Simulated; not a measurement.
Virtual-crystal alloy A(1-x)B(x) in sp3s* tight binding, step by step. Values are carried at full precision from step to step, so a last printed digit may differ when a step is redone from the rounded ones.

Virtual crystal: a(x) = (1 - x) aA + x aB (Vegard); the six levels are averaged linearly; the seven couplings follow Harrison's rule, V(x) a(x)^2 = (1 - x) V_A aA^2 + x V_B aB^2. No spin-orbit coupling and no disorder. Gaps are measured from the top of the valence band at Gamma; the Delta value is the minimum on (kx,0,0) for kx from 0.5 to 1.

Parameters, chosen for this exercise (A near a published set for InAs, B for AlAs; such sets place X and L only to about 0.5 eV; the results hold for these values, not for the real material): aA = 6.062 angstrom (lattice constant of A); aB = 5.655 angstrom (of B); pA = (-9.501, 0.912, -2.726, 3.707, 7.417, 6.739, -5.607, 1.843, 4.452, 3.025, 5.438, 3.374, 3.925) eV (order Esa, Epa, Esc, Epc, Exa, Exc, Vss, Vxx, Vxy, Vsapc, Vscpa, Vxapc, Vpaxc); pB = (-7.511, 0.984, -1.159, 3.584, 7.504, 6.738, -6.671, 1.871, 4.297, 5.109, 5.514, 4.525, 4.976) eV (the same for B); x = 0.35 (fraction of B).

## Parameters of the alloy

Form a(x) and the thirteen parameters.

a(x) = 5.9196 angstrom

parameters (eV): Esa -8.8045, Epa 0.9372, Esc -2.1776, Epc 3.6639, Exa 7.4474, Exc 6.7386, Vss -5.9529, Vxx 1.8539, Vxy 4.4073, Vsapc 3.6939, Vscpa 5.4681, Vxapc 3.7453, Vpaxc 4.2649

Against a plain linear average the 1/a^2 rule changes Vss by +26.5 meV and Vxy by +9.5 meV.

## Levels at Gamma

The parameters stand in the order Esa, Epa, Esc, Epc, Exa, Exc, Vss, Vxx, Vxy, Vsapc, Vscpa, Vxapc, Vpaxc. At k = 0 the s levels are the roots of [[Esa, Vss], [Vss, Esc]] and the p levels those of [[Epa, Vxx], [Vxx, Epc]]; the direct gap runs from the lower p root to the lower of the two upper roots.

s roots (eV): -12.3040  1.3219

p roots (eV): -0.0007  4.6018

direct gap = 1.3226 eV

The lowest empty level at Gamma is s-like.

## The Hamiltonian at L

sp3s* tight binding, nearest neighbours only: anion (a) at 0, cation (c) at a/4 (1,1,1), orbitals s, px, py, pz, s* on each; k in units of 2 pi/a. With phases e_j = exp(i (pi/2) k.n_j) for n = (1,1,1), (1,-1,-1), (-1,1,-1), (-1,-1,1): g0 = (e1+e2+e3+e4)/4, g1 = (e1+e2-e3-e4)/4, g2 = (e1-e2+e3-e4)/4, g3 = (e1-e2-e3+e4)/4. The diagonal holds the levels Esa, Epa, Exa (s*) and Esc, Epc, Exc. Anion-cation block: <sa|sc> = Vss g0; <sa|xc> = Vsapc g1; <xa|sc> = -Vscpa g1; <xa|xc> = Vxx g0; <xa|yc> = <ya|xc> = Vxy g3, <xa|zc> = <za|xc> = Vxy g2, <ya|zc> = <za|yc> = Vxy g1; <s*a|xc> = Vxapc g1; <xa|s*c> = -Vpaxc g1; y and z take g2 and g3 in place of g1; s-s* and s*-s* vanish.

k = (1/2,1/2,1/2); parameters in the order Esa, Epa, Esc, Epc, Exa, Exc, Vss, Vxx, Vxy, Vsapc, Vscpa, Vxapc, Vpaxc.

g0, g1, g2, g3: 0.3536-0.3536i  -0.3536+0.3536i  -0.3536+0.3536i  -0.3536+0.3536i

H (eV):
```
                  sa               xa               ya               za              s*a               sc
sa           -8.8045                0                0                0                0  -2.1047+2.1047i
xa                 0           0.9372                0                0                0   1.9333-1.9333i
ya                 0                0           0.9372                0                0   1.9333-1.9333i
za                 0                0                0           0.9372                0   1.9333-1.9333i
s*a                0                0                0                0           7.4474                0
sc   -2.1047-2.1047i   1.9333+1.9333i   1.9333+1.9333i   1.9333+1.9333i                0          -2.1776
xc   -1.3060-1.3060i   0.6555+0.6555i  -1.5582-1.5582i  -1.5582-1.5582i  -1.3242-1.3242i                0
yc   -1.3060-1.3060i  -1.5582-1.5582i   0.6555+0.6555i  -1.5582-1.5582i  -1.3242-1.3242i                0
zc   -1.3060-1.3060i  -1.5582-1.5582i  -1.5582-1.5582i   0.6555+0.6555i  -1.3242-1.3242i                0
s*c                0   1.5079+1.5079i   1.5079+1.5079i   1.5079+1.5079i                0                0

                  xc               yc               zc             s*c
sa   -1.3060+1.3060i  -1.3060+1.3060i  -1.3060+1.3060i               0
xa    0.6555-0.6555i  -1.5582+1.5582i  -1.5582+1.5582i  1.5079-1.5079i
ya   -1.5582+1.5582i   0.6555-0.6555i  -1.5582+1.5582i  1.5079-1.5079i
za   -1.5582+1.5582i  -1.5582+1.5582i   0.6555-0.6555i  1.5079-1.5079i
s*a  -1.3242+1.3242i  -1.3242+1.3242i  -1.3242+1.3242i               0
sc                 0                0                0               0
xc            3.6639                0                0               0
yc                 0           3.6639                0               0
zc                 0                0           3.6639               0
s*c                0                0                0          6.7386
```

## Levels at L

Diagonalise H; four bands are filled. The top of the valence band is the lower p root at Gamma.

levels (eV): -10.6869  -6.1776  -1.1140  -1.1140  1.7823  3.8786  5.7152  5.7152  8.5655  10.4433

gap from the valence top to L = 1.7830 eV

## The three valleys

The same at Gamma, along Delta and at L.

gaps (eV): Gamma 1.3226, Delta 2.2196, L 1.7830

position of the Delta minimum = 1.000 2 pi/a

In this model the alloy is direct, with its lowest valley at Gamma and the next 460 meV above. The bowing from disorder and bond relaxation, left out here, lowers real gaps, by tenths of an eV in badly matched pairs.

## Checks

- Direct gap from the blocks against the full matrix: both 1.32260.

Run: a small program, `OMP_NUM_THREADS=1 python calculate.py 1480994 1480995 out.jsonl`; Intel(R) Xeon(R) Processor @ 2.30GHz, one thread, shared host; about 0.05 s of CPU time with all checks.
